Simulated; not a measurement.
# Interface traps by the conductance method, a continuum of levels, step by step

A small program, `OMP_NUM_THREADS=1 python calculate.py 2030098 2030099 out.jsonl`; Intel Xeon 2.30GHz, shared host, one thread, about 0.01 s. Printed values are rounded.

MOS capacitor on an n-type substrate; psi is the band bending, negative in depletion; only majority carriers are counted. The traps exchange electrons with the conduction band; their admittance lies in parallel with Cd, and that pair in series with Cox and Rs. w = 2 pi f.

Parameters, values chosen for the exercise; band and dielectric values close to those of gallium arsenide:
```
symbol,value,unit,meaning
T,300,K,temperature
eps_r,12.8,,relative permittivity
Nd,3.3e15,cm^-3,donor density
EOT,4,nm,equivalent oxide thickness
ps,-0.169,V,band bending psi
sn,3.7e-16,cm^2,capture cross-section for electrons
vth,4.7e7,cm/s,thermal velocity
Dit,5.7e11,cm^-2 eV^-1,interface trap density
Rs,0.14,ohm cm^2,series resistance times area
f,4900,Hz,signal frequency
```

Constants: q = 1.602176634e-19 C, kB = 1.380649e-23 J/K, Vt = kB T/q, eps0 = 8.8541878128e-14 F/cm where lengths are in cm. Results are converted to the units shown.

## Capacitances and time constant

Cox = 3.9 eps0/EOT, LD = sqrt(eps0 eps_r Vt/(q Nd)), u = psi/Vt, Cd = (eps0 eps_r/(sqrt(2) LD)) |exp(u) - 1|/sqrt(exp(u) - u - 1); ns = Nd exp(u); tau = 1/(sn vth ns), Cit = q Dit (Dit per eV).

Cox = 863.283 nF/cm^2
Cd = 45.6770 nF/cm^2
ns = 4.78012e12 cm^-3
tau = 1.20299e-5 s
Cit = 91.3241 nF/cm^2

## Parallel conductance and capacitance

With x = w tau: Gp/w = Cit ln(1 + x^2)/(2 x), Cp = Cd + Cit arctan(x)/x.

x = 0.370371
Gp/w = 15.8482 nF/cm^2
Cp = 133.139 nF/cm^2

The peak of Gp/w lies at x = 1.98 with the height 0.402 Cit; this frequency gives 0.174 Cit.

## What the bridge reads

Z = Rs + 1/(i w Cox) + 1/(Gp + i w Cp); the bridge reads 1/Z = Gm + i w Cm.

Cm = 115.526 nF/cm^2
Gm/w = 11.9499 nF/cm^2

## Extraction from the readings

Ignoring Rs: Gp/w = w Cox^2 Gm/[Gm^2 + w^2 (Cox - Cm)^2].

extracted Gp/w = 15.9235 nF/cm^2

The uncorrected series resistance makes this 0.48 % above the true Gp/w.

The run behind this took under 0.01 s (wall time) on one thread of Intel Xeon at 2.3 GHz. The machine was shared with other jobs, which can slow a run.
